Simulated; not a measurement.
# Ellingham lines: oxide stability, oxygen pressures, gas ratios and reactions at interfaces, step by step

A worked calculation. Computed by a small Python program that keeps every step. Command: `OMP_NUM_THREADS=1 python calculate.py 3017937 3017938 out.jsonl elling walk`. One thread of a shared host (Intel(R) Xeon(R) Processor @ 2.30GHz), about 0.01 s of CPU time with the checks. Intermediate numbers are printed to about 7 digits and carried at full precision; extremes and crossings named in words are read from the listed rows.

dG = dH - T dS with constant dH and dS, pure solids at unit activity unless said otherwise, pressures in bar. The gas reaction is 2 CO + O2 -> 2 CO2. Melting, changes of phase, lower oxides and carbides, which would bend or add lines, are left out.

Inputs (values chosen for the exercise, modelled on MgO (oxide 1) and SiO2 (oxide 2)):
```
quantity                                      value       unit
dH of oxide 1                                 -1212  kJ/mol O2
dS of oxide 1                                  -209  J/(mol K)
dH of oxide 2                                -902.8  kJ/mol O2
dS of oxide 2                                  -177  J/(mol K)
dH of the gas reaction                         -565  kJ/mol O2
dS of the gas reaction                         -174  J/(mol K)
metal atoms per O2 in oxide 1, n                  2          -
activity of metal 1 in an alloy               0.038          -
temperature T                                   775          K
gas ratio supplied, reducing over oxidising    4200          -
dH of 2 C + O2 -> 2 CO                         -223  kJ/mol O2
dS of 2 C + O2 -> 2 CO                          175  J/(mol K)
```

Reactions per mole of O2: 2 Mg + O2 -> oxide 1; Si + O2 -> oxide 2. Gas buffer: CO/CO2.

Constants: R = 8.314462618 J/(mol K).

## Free energies and dissociation pressures

dG = dH - T dS; metal and oxide coexist at log10 p(O2) = dG/(R T ln 10).

dG of oxide 1 = -1050.025 kJ/mol O2

dG of oxide 2 = -765.625 kJ/mol O2

log10 p(O2) of oxide 1 = -70.76982

log10 p(O2) of oxide 2 = -51.60176

Oxide 1 lies lower, so its metal takes oxygen from the other oxide. Such pressures are far below any vacuum and are set only by buffers.

## Displacement at an interface

Metal 2 + oxide 1 -> metal 1 + oxide 2 has dG_x = dG_2 - dG_1 per mole of O2 moved. With metal 1 dissolved at activity a the reaction gains n R T ln a; it is at equilibrium for log10 a* = -dG_x/(n R T ln 10). The lines cross at T_x = (dH_2 - dH_1)/(dS_2 - dS_1).

dG_x, pure metals = 284.4 kJ/mol O2

dG_x at the activity a = 242.2560 kJ/mol O2

log10 a* = -9.584027

Crossing temperature T_x: none between 300 and 2500 K

Oxide 1 is stable against metal 2, which can dissolve metal 1 only up to the activity 10^-9.6. Compounds of the two metals and mixed oxides are left out and can change the verdict.

## The gas buffer

log10 p(O2) of the gas = dG_gas/(R T ln 10) - 2 log10(ratio); an oxide is in equilibrium with the ratio log10 r* = (dG_gas - dG_oxide)/(2 R T ln 10).

dG of the gas reaction = -430.15 kJ/mol O2

log10 p(O2) of the gas = -36.23784

log10 r* of oxide 1 = 20.88924

log10 r* of oxide 2 = 11.30521

The gas oxidises both metals. The window for selective oxidation is 9.58 decades of the ratio wide. Caution: at 1 bar of CO this gas lies below the carbon line and would drop soot, so the ratio cannot be held.

## Temperature at which the supplied gas reduces oxide 1; reduction by carbon

With r* the gas ratio in equilibrium with oxide 1 (a higher ratio reduces it), r* = ratio at T_r = (dH_gas - dH_1)/(dS_gas - dS_1 + 2 R ln ratio), given only if between 300 and 2500 K. Carbon reduces oxide 1 at 1 bar of CO above T_C = (dH_C - dH_1)/(dS_C - dS_1); log10 p(CO) at T = (dG_1 - dG_C)/(2 R T ln 10).

T_r: none between 300 and 2500 K

T_C = 2575.521 K

log10 p(CO) = -23.29956

The CO line falls with T because the reaction makes gas, while oxide lines rise, so they cross. Pumping CO down to 1e-6 bar lowers T_C to 1611 K. Caution: T_C lies far above the range where constant dH and dS hold.

## The diagram

dG = dH - T dS for each reaction; the gas line is dG_gas - 2 R T ln(ratio), that is R T ln p(O2) of the supplied gas; the ratio in equilibrium with an oxide is log10 r* = (dG_gas - dG_oxide)/(2 R T ln 10).

Lines (kJ/mol O2):
```
T (K)   oxide 1  oxide 2  supplied gas  log10 r* 1  log10 r* 2
500    -1107.50  -814.30     -547.3662    32.88106    17.56617
650    -1076.15  -787.75     -542.0761    25.08218    13.49435
800    -1044.80  -761.20     -536.7860    20.20788    10.94947
950    -1013.45  -734.65     -531.4958    16.87283     9.20824
1100    -982.10  -708.10     -526.2057    14.44734     7.94188
1250    -950.75  -681.55     -520.9156    12.60397     6.97946
1400    -919.40  -655.00     -515.6254    11.15561     6.22326
1600    -877.60  -619.60     -508.5719     9.64690     5.43556
```

Oxide 1 is stable in the supplied gas at all these T. Oxide 2 is stable in the supplied gas at all these T. The gap of log10 r* between the oxides goes from 15.3 to 4.2 decades: it is the difference in dG over 2 R T ln 10. Caution: where the gas line lies below dH_C - T dS_C, the line of 2 C + O2 -> 2 CO, as it does in the colder rows at least, a gas at 1 bar of CO would drop soot.

Checks made by the program: the equilibrium ratio against the equilibrium constant of the reduction (relative difference below 1e-10).
